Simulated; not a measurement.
Short-period [001] superlattice in sp3s* tight binding: one step. Levels of the small cell. The numbers come from values chosen for the exercise (A near a published set for InAs, B for AlAs; the strain from their mismatch of about 7 % is left out).

H (eV):
```
          sa1       za1       *a1       sc1       zc1       *c1       sa2       za2       *a2       sc2       zc2
sa1  -8.90705         0         0  -2.80000   1.51750         0         0         0         0         0         0
za1         0   0.58695         0  -2.72350   0.91750  -1.95650         0         0         0         0         0
*a1         0         0   7.08845         0   1.69150         0         0         0         0         0         0
sc1  -2.80000  -2.72350         0  -2.72986         0         0  -2.80000   2.72350         0         0         0
zc1   1.51750   0.91750   1.69150         0   3.72014         0  -1.51750   0.91750  -1.69150         0         0
*c1         0  -1.95650         0         0         0   6.72114         0   1.95650         0         0         0
sa2         0         0         0  -2.80000  -1.51750         0  -9.57186         0         0  -2.80000   1.51750
za2         0         0         0   2.72350   0.91750   1.95650         0   0.90514         0  -2.72350   0.91750
*a2         0         0         0         0  -1.69150         0         0         0   7.39614         0   1.69150
sc2         0         0         0         0         0         0  -2.80000  -2.72350         0  -2.72986         0
zc2         0         0         0         0         0         0   1.51750   0.91750   1.69150         0   3.72014
*c2         0         0         0         0         0         0         0  -1.95650         0         0         0
sa3         0         0         0         0         0         0         0         0         0  -2.80000  -1.51750
za3         0         0         0         0         0         0         0         0         0   2.72350   0.91750
*a3         0         0         0         0         0         0         0         0         0         0  -1.69150
sc3  -3.33050   2.74100         0         0         0         0         0         0         0         0         0
zc3  -2.55650   0.94200  -2.25550         0         0         0         0         0         0         0         0
*c3         0   2.49600         0         0         0         0         0         0         0         0         0

          *c2       sa3       za3       *a3       sc3       zc3       *c3
sa1         0         0         0         0  -3.33050  -2.55650         0
za1         0         0         0         0   2.74100   0.94200   2.49600
*a1         0         0         0         0         0  -2.25550         0
sc1         0         0         0         0         0         0         0
zc1         0         0         0         0         0         0         0
*c1         0         0         0         0         0         0         0
sa2         0         0         0         0         0         0         0
za2  -1.95650         0         0         0         0         0         0
*a2         0         0         0         0         0         0         0
sc2         0  -2.80000   2.72350         0         0         0         0
zc2         0  -1.51750   0.91750  -1.69150         0         0         0
*c2   6.72114         0   1.95650         0         0         0         0
sa3         0  -8.90705         0         0  -3.33050   2.55650         0
za3   1.95650         0   0.58695         0  -2.74100   0.94200  -2.49600
*a3         0         0         0   7.08845         0   2.25550         0
sc3         0  -3.33050  -2.74100         0  -1.88023         0         0
zc3         0   2.55650   0.94200   2.25550         0   2.86977         0
*c3         0         0  -2.49600         0         0         0   6.00277
```

Task: Diagonalise (s, pz, s* block of a cell with n = 2, m = 1; px and py are apart). The lowest 6 levels are filled. Give the share of the cation weight of the lowest empty level that lies on the A cations, c1 and c2.

Give: levels; share on A cations.

Result:

levels (eV): -12.623  -11.196  -11.174  -5.708  -5.458  -0.225  0.920  2.088  2.508  2.615  2.661  4.451  6.533  7.184  8.656  8.762  9.182  9.505

share on A cations = 0.814

The lowest empty level is number 7, at 0.920 eV.

(a small program, `OMP_NUM_THREADS=1 python calculate.py 1450634 1450635 out.jsonl`, Intel(R) Xeon(R) Processor @ 2.30GHz, 1 thread, shared host, about 0.4 s.)
